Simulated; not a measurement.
Gas equilibrium in the Si-H-Cl system over solid silicon: deposition, etching and selectivity. Changing the pressure p. Computed by a small Python program. Command: `OMP_NUM_THREADS=1 python calculate.py 3005415 3005416 out.jsonl sicl sweep`. One thread of a shared host (Intel(R) Xeon(R) Processor @ 2.30GHz), about 0.5 s of CPU time with the checks.

Ideal gas over pure silicon; species H2, HCl, SiCl4, SiHCl3, SiH2Cl2, SiCl2; Cl2 and SiH4 are negligible. Pressures in bar.

Inputs (values chosen for the exercise, modelled on the Si-H-Cl system):
```
quantity                       value  unit
temperature T                   1090     K
source per H2 in the feed y_s  0.019     -
HCl per H2 in the feed y_h     0.001     -
start: log10 p(HCl)/bar         -1.5     -
largest number of steps           60     -
```

Silicon source: SiCl4.

dH of formation from Si, H2, Cl2 (kJ/mol): HCl -94.54, SiCl4 -656.3, SiHCl3 -500.5, SiH2Cl2 -325.7, SiCl2 -170.3

dS of formation (J/(mol K)): HCl 5.88, SiCl4 -125, SiHCl3 -104, SiH2Cl2 -90.9, SiCl2 35.5

Constants: R = 8.314462618 J/(mol K).

Method:
- Per H2: Cl = 4 y_s + y_h, H = 2 + y_h, Si = y_s. Cl/H is conserved; Si/Cl is not.
- K_i = exp[-(dH_i - T dS_i)/(R T)]. Eliminating Cl2 with HCl, a species SiH_a Cl_c has p = K_i K_HCl^(-c) p(HCl)^c p(H2)^((a - c)/2) =: Q_i p(HCl)^c p(H2)^((a - c)/2).
- Two unknowns: for a trial p(HCl), p(H2) follows from the sum of pressures = p; the residual is r = log10[(sum c p)/(2 p(H2) + sum a p)] - log10(Cl/H), the sums running over all species with c chlorine and a hydrogen atoms, HCl included.
- Newton steps in log10 p(HCl) with a backward difference of 1e-6; where no p(H2) fits (a dash) the trial is lowered by 0.5 and later steps stay below it, by halving; the larger root for p(H2) is taken; stop at |r| < 1e-10.
- (Si/Cl) in equilibrium = sum of silicon species/(sum c p). Yield = 1 - (Si/Cl)eq/(Si/Cl)feed: positive for deposition, negative for etching. The feed is at the boundary when y_s/(Cl per H2) equals the equilibrium ratio.

One run for each value:
```
pressure p (bar)  equilibrium yield  Si/Cl in equilibrium  share of chlorine as HCl
0.003                       0.41115               0.14530                   0.56713
0.008                       0.32923               0.16551                   0.47449
0.022                       0.23574               0.18858                   0.38234
0.058                       0.14405               0.21121                   0.30374
0.16                        0.05042               0.23431                   0.23416
0.42                       -0.03416               0.25518                   0.18006
1.1                        -0.11348               0.27476                   0.13674
3                          -0.19113               0.29391                   0.10132
```

Over the rows, equilibrium yield falls from 0.411 to -0.191; Si/Cl in equilibrium rises from 0.145 to 0.294 (exponent d ln y / d ln x 0.13 between the first rows and 0.067 between the last); share of chlorine as HCl falls from 0.567 to 0.101 (exponent d ln y / d ln x -0.18 between the first rows and -0.30 between the last). Deposition from the tetra- and trichloride makes more gas molecules than it uses, so low pressure favours it; 2 HCl + Si = SiCl2 + H2 keeps the number and does not respond.

Caution (all rows): at this temperature surface kinetics limit the rate, and the equilibrium yield only bounds the size of the real one.
